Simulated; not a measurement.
# p-channel MOS with a buried SiGe layer: buried and surface channels, step by step

A small program, `OMP_NUM_THREADS=1 python calculate.py 2042145 2042146 out.jsonl`; Intel Xeon 2.30GHz, shared host, one thread, about 0.03 s. Printed values are rounded.

Gate, insulator, undoped silicon cap (tc), undoped SiGe layer (tw), n-type body with full ionisation. One permittivity for all semiconductor layers. u is the upward band bending at the top of the SiGe layer, where the buried holes p2 sit as a sheet; the surface holes p1 sit at the insulator. Each sheet is one two-dimensional band: p = D Vt ln(1 + exp(eta)), D = m m0 q/(pi hbar^2). E0 = Eg - Vt ln(Nc/Nd) is the height of the Fermi level above the valence edge in the neutral body. Cox = eps0 eox/tox.

Inputs (values chosen for the exercise); band and dielectric values close to those of silicon: temperature T = 200 K; band gap Eg = 1.11 eV; relative permittivity eps_r = 11.9; conduction-band density of states at T Nc = 1.54e19 cm^-3; relative permittivity of the gate insulator (close to hafnium oxide) eox = 22; insulator thickness tox = 10 nm; donor density of the body below the channel Nd = 7.1e17 cm^-3; flat-band voltage Vfb = 0.57 V; germanium fraction of the buried layer x = 0.35; valence-band offset per unit of x kv = 0.75 eV; silicon cap thickness tc = 5.5 nm; thickness of the SiGe layer tw = 4.8 nm; density-of-states mass of holes at the surface m1 = 0.54 m0; density-of-states mass of holes in the SiGe m2 = 0.25 m0; hole mobility at the surface u1 = 79 cm^2/(V s); hole mobility in the SiGe u2 = 230 cm^2/(V s); quantisation energy, taken equal in both channels Eq = 0.05 eV; gate voltage Vg = -1.3 V.

Constants: q = 1.602176634e-19 C, kB = 1.380649e-23 J/K, hbar = 1.054571817e-34 J s, m0 = 9.1093837015e-31 kg, Vt = kB T/q, eps0 = 8.8541878128e-14 F/cm where lengths are in cm. Results are converted to the units shown.

Range of the model: Fixed quantisation energies and sheet charges are rough: real levels rise with the field, and thin caps let the two channels merge.

## Starting value

u = 0.87 V.

u at the start = 0.87 V

## Iteration 1: new u

Depletion below the SiGe: u - Vt = q Nd W^2/(2 eps0 eps_r) + q Nd W tw/(eps0 eps_r); N_dep = Nd W; eta2 = (u + kv x - Eq - E0)/Vt; us = u + q (N_dep + p2) tc/(eps0 eps_r); eta1 = (us - Eq - E0)/Vt; Vg = Vfb - us - q (N_dep + p1 + p2)/Cox. Newton step u(new) = u - (Vg(u) - Vg)/s, s = dVg/du by central differences over 1e-6 V.

W = 35.2348 nm
N_dep = 2.50167e12 cm^-2
p2 = 3.03475e12 cm^-2
us = 1.33303 V
p1 = 5.09925e13 cm^-2
Vg(u) = -5.41257 V
s = -168.520
u after iteration 1 = 0.845596 V

## Iteration 2: new u

As before.

W = 34.6661 nm
N_dep = 2.46129e12 cm^-2
p2 = 1.30725e12 cm^-2
us = 1.16077 V
p1 = 1.23034e13 cm^-2
Vg(u) = -1.91270 V
s = -110.601
u after iteration 2 = 0.840056 V

## Iteration 3: new u

As before.

W = 34.5359 nm
N_dep = 2.45205e12 cm^-2
p2 = 1.03175e12 cm^-2
us = 1.13142 V
p1 = 6.35713e12 cm^-2
Vg(u) = -1.37084 V
s = -82.7827
u after iteration 3 = 0.839200 V

## Course of the iteration

Stop when the step is below 1e-10 V, or after 40 iterations.

Course of the iteration:
```
iteration  u before the step (V)   step (V)
1                           0.87    -0.0244
2                       0.845596   -5.54e-3
3                       0.840056   -8.56e-4
4                       0.839200   -3.01e-5
5                       0.839170   -3.85e-8
6                       0.839170  -6.32e-14
```

Converged in 6 iterations.

## Hole sheets and mean mobility

converged u = 0.839170 V

Depletion below the SiGe: u - Vt = q Nd W^2/(2 eps0 eps_r) + q Nd W tw/(eps0 eps_r); N_dep = Nd W; eta2 = (u + kv x - Eq - E0)/Vt; us = u + q (N_dep + p2) tc/(eps0 eps_r); eta1 = (us - Eq - E0)/Vt; Vg = Vfb - us - q (N_dep + p1 + p2)/Cox. Share p2/(p1 + p2); mean mobility (u1 p1 + u2 p2)/(p1 + p2); field in the cap q (N_dep + p2)/(eps0 eps_r).

p2 = 9.91971e11 cm^-2
p1 = 5.58986e12 cm^-2
share in the SiGe = 15.0714 %
mean mobility = 101.758 cm^2/(V s)
field in the cap = 0.523472 MV/cm
drop across the cap = 0.287910 V

The drop across the cap is 1.10 of the offset kv x = 0.262 eV, so the surface is the deeper well for holes.
